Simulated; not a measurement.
Worked calculation: speciation in dilute and buffered hydrofluoric acid, oxide etch rate and bath loading. Computed by a small Python program that keeps every step. Command: `OMP_NUM_THREADS=1 python calculate.py 3120490 3120491 out.jsonl hfetch walk`. One thread of a shared host (Intel(R) Xeon(R) Processor @ 2.30GHz), about 0.01 s of CPU time with the checks. Intermediate numbers are printed to about 5 digits and carried at full precision; extremes and crossings named in words are read from the listed rows.

Concentrations stand for activities, NH4+ and Cl- are spectators, and water ionisation is neglected. H, F and HF2 denote the ions H+, F- and HF2-. The base temperature is 298 K.

Inputs (values chosen for the exercise, of the order of those for thermal oxide at room temperature): HF added = 0.038 mol/L; NH4F added = 0 mol/L; HCl added = 0 mol/L; K1 = [H][F]/[HF] = 0.000728 mol/L; K2 = [HF2]/([HF][F]) = 4.16 L/mol; K3 = [H2F2]/[HF]^2 = 3 L/mol; rate constant of neutral HF k_a = 18 nm L/(min mol); rate constant of HF2 k_b = 66 nm L/(min mol); activation energy = 0.41 eV; temperature error = 2.1 K; oxide removed per wafer = 37 nm; wafer diameter = 20 cm; bath volume = 40 L; wafers processed = 200.

Constants: k_B = 8.617333262e-05 eV/K.

## One trial

Fluoride balance: [HF] + [F] + 2 [HF2] + 2 [H2F2] = HF added + NH4F added. Acid balance: [H] + [HF] + [HF2] + 2 [H2F2] = HF added + HCl added. For a trial [H], [HF] = [H][F]/K1, and the fluoride balance is a quadratic in [F]. Take pH = 3. The residual is the left side of the acid balance less the right.

[F] = 0.014103 mol/L

[HF] = 0.019372 mol/L

[HF2] = 0.0011365 mol/L

[H2F2] = 0.0011259 mol/L

residual = -0.014240 mol/L

The residual is negative, so the pH lies below 3.

## Bisection in pH

Ten halvings of the interval from -1 to 7; a positive residual moves the lower end up.

Steps:
```
step      low      high  trial pH  residual (mol/L)
1     -1.0000  7.000000    3.0000       -1.4240e-02
2     -1.0000  3.000000    1.0000        9.9739e-02
3      1.0000  3.000000    2.0000        7.5514e-03
4      2.0000  3.000000    2.5000       -3.5838e-03
5      2.0000  2.500000    2.2500        1.4899e-03
6      2.2500  2.500000    2.3750       -1.0909e-03
7      2.2500  2.375000    2.3125        1.8020e-04
8      2.3125  2.375000    2.3438       -4.5904e-04
9      2.3125  2.343750    2.3281       -1.4048e-04
10     2.3125  2.328125    2.3203        1.9580e-05
```

## Equilibrium

The root is refined to 1e-13 in pH = -log10 [H].

pH = 2.3213

[F] = 0.0042742 mol/L

[HF] = 0.028019 mol/L

[HF2] = 4.9819e-04 mol/L

[H2F2] = 0.0023552 mol/L

The largest share of the fluorine, 74 %, is in HF.

## Etch rate

Rate = k_a ([HF] + 2 [H2F2]) + k_b [HF2], an empirical two-term form. Time = oxide/rate; a temperature error changes the rate by exp((E_a/k_B)(1/298 - 1/(298 + error))) - 1.

etch rate = 0.62201 nm/min

share of HF2 in the rate = 5.2862 %

etch time = 3569.1 s

rate change from the temperature error = 11.820 %

## Trading HF for NH4F at fixed fluoride

Total fluoride is held at HF + NH4F added, without HCl; x is the share added as HF.

Against x:
```
x         pH  [F] (mol/L)  [HF] (mol/L)  [HF2] (mol/L)  rate (nm/min)
0.05  4.4857     0.035892      0.001611      0.0002406        0.04516
0.15  3.9574     0.031774      0.004814      0.0006364        0.13116
0.30  3.5699     0.025842      0.009556      0.0010273        0.24966
0.40  3.3790     0.022056      0.012659      0.0011615        0.32183
0.50  3.2073     0.018418      0.015698      0.0012028        0.38856
0.60  3.0419     0.014949      0.018646      0.0011595        0.44971
0.75  2.7874     0.010168      0.022789      0.0009639        0.52990
0.90  2.5109     0.006206      0.026290      0.0006787        0.59266
1.00  2.3213     0.004274      0.028019      0.0004982        0.62201
```

[HF2] is largest at x = 0.5 and the rate at x = 1 among these rows; HF2 needs both HF and F.

## Bath loading

Loading: SiO2 + 6 HF -> 2 H + SiF6(2-) + 2 H2O. With y mol/L of oxide dissolved, 6 y of fluoride is bound and 4 y of acid is used up: the balances use fluoride - 6 y and acid - 4 y. y = wafers x area x thickness x 0.03745 mol/cm^3/volume, one face of each wafer.

oxide dissolved y = 0.21766 mmol/L

pH after loading = 2.3076

rate after loading = 0.60164 nm/min

change of the rate = -3.2751 %

Checks made by the program: charge balance [H] + [NH4] = [F] + [HF2] + [Cl] (relative difference below 1e-10).
